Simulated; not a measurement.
## A single thermoelectric leg as a cooler, constant properties: cooling against current

One leg between Th and Tc = Th - dT, with R = (l/sg + 2 rc)/A and K = ka A/l. Half of the Joule heat, contacts included, reaches each end.

Qc = S Tc I - I^2 R/2 - K dT, power W = S dT I + I^2 R, COP = Qc/W. Qc is largest at I_q = S Tc/R, and COP at I_c = S dT/(R (Mz - 1)), Mz = sqrt(1 + Z (Th + Tc)/2), where COP = (Tc/dT)(Mz - Th/Tc)/(Mz + 1).

Inputs (values chosen for the exercise):
- S = 211 uV/K (size of the Seebeck coefficient)
- sg = 260 S/cm (electrical conductivity)
- ka = 1.18 W/(m K) (thermal conductivity)
- l = 2.4 mm (leg length)
- A = 2.3 mm^2 (leg area)
- Th = 350 K (hot-side temperature)
- rc = 3e-6 ohm cm^2 (resistivity of each of the two contacts)
- dT = 11 K (temperature difference)

Result of one run:
```
I (A)	Qc (mW)	W (mW)	COP
1.58	50.16	104.5	0.4799
```

What becomes of these results when the current I is changed from 1.58 to 1 A, all else the same?

Result of the changed run:
```
I (A)	Qc (mW)	W (mW)	COP
1	38.89	42.72	0.9105
```

The whole series:
```
I (A)	Qc (mW)	W (mW)	COP
0.142	-2.689	1.144	-2.351
0.429	14.53	8.430	1.724
0.715	28.38	22.31	1.272
1	38.89	42.72	0.9105
1.29	46.22	70.21	0.6583
1.58	50.16	104.5	0.4799
1.86	50.73	144.1	0.3521
2.15	47.99	191.7	0.2503
2.44	41.84	246.2	0.1700
2.72	32.69	305.2	0.1071
3.01	19.87	373.0	0.05328
```

Qc goes from -2.69 through a maximum of 50.7 (at I = 1.86 A among the rows listed) to 19.9 mW, and the COP goes from -2.35 through a maximum of 1.72 (at I = 0.429 A among the rows listed) to 0.0533. The exact optima are I_q = 1.77 A and I_c = 0.369 A: Peltier cooling grows as I and Joule heat as I^2. A negative Qc means that the leg heats the cold side.

A small program, `OMP_NUM_THREADS=1 python calculate.py 2800126 2800127 out.jsonl`; Intel Xeon 2.30GHz, shared host, one thread, about 0.01 s.

Cost: the run behind this took under 0.01 s of wall time on one thread of Intel Xeon at 2.3 GHz. The machine was shared, so the time is rough.
